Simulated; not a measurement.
Ellingham lines: oxide stability, oxygen pressures, gas ratios and reactions at interfaces: one step, computed by a small program.

dG = dH - T dS with constant dH and dS, pure solids at unit activity unless said otherwise, pressures in bar. The gas reaction is 2 H2 + O2 -> 2 H2O. Melting, changes of phase, lower oxides and carbides, which would bend or add lines, are left out.

Task: Free energies and dissociation pressures. dG = dH - T dS; metal and oxide coexist at log10 p(O2) = dG/(R T ln 10).

Inputs (values chosen for the exercise, modelled on CoO (oxide 1) and HfO2 (oxide 2)): dH of oxide 1 = -469.1 kJ/mol O2; dS of oxide 1 = -144 J/(mol K); dH of oxide 2 = -1134 kJ/mol O2; dS of oxide 2 = -188 J/(mol K); temperature T = 1125 K.

Reactions per mole of O2: 2 Co + O2 -> oxide 1; Hf + O2 -> oxide 2.

Constants: R = 8.314462618 J/(mol K).

Give: dG of oxide 1; dG of oxide 2; log10 p(O2) of oxide 1; log10 p(O2) of oxide 2.

Result:

dG of oxide 1 = -307.1 kJ/mol O2

dG of oxide 2 = -922.5 kJ/mol O2

log10 p(O2) of oxide 1 = -14.26

log10 p(O2) of oxide 2 = -42.83

Oxide 2 lies lower, so its metal takes oxygen from the other oxide.
